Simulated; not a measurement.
# Hydrogen passivation and dissociation of interface defects with a spread of activation energies, step by step

A worked calculation. Computed by a small Python program that keeps every step. Command: `OMP_NUM_THREADS=1 python calculate.py 3009934 3009935 out.jsonl passivation walk`. One thread of a shared host (Intel(R) Xeon(R) Processor @ 2.30GHz), about 0.01 s of CPU time with the checks. Intermediate numbers are printed to about 7 digits and carried at full precision; extremes and crossings named in words are read from the listed rows.

Active defects P react as P + H2 -> HP + H and HP -> P + H; released atomic hydrogen is removed. All defects start active. Activation energies are normally distributed, independently for the two reactions.

Inputs (values chosen for the exercise, close to those used for dangling bonds at Si/SiO2):
```
quantity                        value    unit
defect density N_0            2.7e+12   cm^-2
mean passivation energy E_f      1.61      eV
spread s_f                       0.13      eV
prefactor k_f0                3.7e-09  cm^3/s
mean dissociation energy E_d     2.85      eV
spread s_d                      0.097      eV
prefactor k_d0                6.8e+12     1/s
dissolved hydrogen [H2]       4.9e+16   cm^-3
anneal temperature T              840       K
anneal time t                     230       s
```

Ambient: hydrogen.

Constants: k_B = 8.617333262e-05 eV/K.

## Sites at the mean energies

a = k_f0 [H2] exp(-E_f/k_B T), b = k_d0 exp(-E_d/k_B T); the active share of one kind of site is b/(a + b) + (a/(a + b)) exp(-(a + b) t).

passivation rate a = 0.03970297 1/s

dissociation rate b = 5.410800e-05 1/s

active share, single energy = 0.001467665

steady active share, single energy = 0.001360965

## A five-point average

Gauss-Hermite nodes for a unit normal variable, z = 0, +/-1.355626, +/-2.856970 with weights 0.533333, 0.222076, 0.011257; E_f + s_f z is varied at the mean E_d.

Nodes:
```
z            weight  energy (eV)    rate (1/s)  active share
-2.856970  0.011257     1.238594  6.716785e+00  8.055575e-06
-1.355626  0.222076     1.433769  4.530694e-01  1.194112e-04
0.000000   0.533333     1.610000  3.970297e-02  1.467665e-03
1.355626   0.222076     1.786231  3.479215e-03  4.521938e-01
2.856970   0.011257     1.981406  2.346845e-04  9.477762e-01
```

active share, five points = 0.1118999

Caution: the spread exceeds 1.3 k_B T, so the integrand is step-like and five points are a rough average.

## Average over the spread

Full average: z from -5 to 5 in steps of 0.125 with normalised weights exp(-z^2/2), energy = mean + spread x z, over both energies.

active share = 0.1010717

active defects = 2.728937e+11 cm^-2

The spread changes the active share from 0.00147 to 0.101: sites that passivate slowly or dissociate easily weigh most in the average.

## Isochronal anneals

The formulas are those given above.

Same time, other temperatures:
```
T (K)       a (1/s)       b (1/s)  active share, single energy  active share, spread
450    1.687297e-10  8.201886e-20                 1.000000e+00             0.9999900
525    6.354451e-08  2.976549e-15                 9.999854e-01             0.9992353
600    5.432416e-06  7.826409e-12                 9.987513e-01             0.9821367
675    1.728198e-04  3.576395e-09                 9.610311e-01             0.8500415
750    2.752162e-03  4.801222e-07                 5.310211e-01             0.4899471
825    2.649685e-02  2.644637e-05                 3.236926e-03             0.1410475
900    1.749019e-01  7.468121e-04                 4.251736e-03             0.0350861
975    8.635799e-01  1.261391e-02                 1.439625e-02             0.0543745
1050   3.394204e+00  1.422692e-01                 4.022913e-02             0.1031115
1125   1.111515e+01  1.161638e+00                 9.462070e-02             0.1738240
```

The active share is lowest, 0.0351, at 900 K of those listed: below, passivation is too slow for this time, and above, dissociation competes. A single energy would promise 0.00324 (at 825 K), so among these rows the spread raises the floor by a factor 11.

## Isothermal kinetics

Times are decades about 1/(a + b) of the mean site. The last column is the part of the change still to come; rows stop once it is below 1e-5.

Against time:
```
t (s)  active share, single energy  active share, spread  unreacted part
0.03                  9.988096e-01             0.9943365    9.942681e-01
0.3                   9.881599e-01             0.9548043    9.542586e-01
3                     8.877201e-01             0.7679640    7.651621e-01
30                    3.043453e-01             0.3757194    3.681810e-01
300                   1.367565e-03             0.0811822    7.008705e-02
3000                  1.360965e-03             0.0151896    3.297604e-03
30000                 1.360965e-03             0.0119505    1.936387e-05
```

A single energy finishes within about two decades of time. With the spread the unreacted part is 0.95 at 0.3 s and still 0.070 at 300 s, where one energy leaves 6.6e-6: a width of s/k_B T = 1.80 in ln(rate) stretches the decay markedly.

Checks made by the program: the average on a grid twice as fine (relative difference 5e-07).
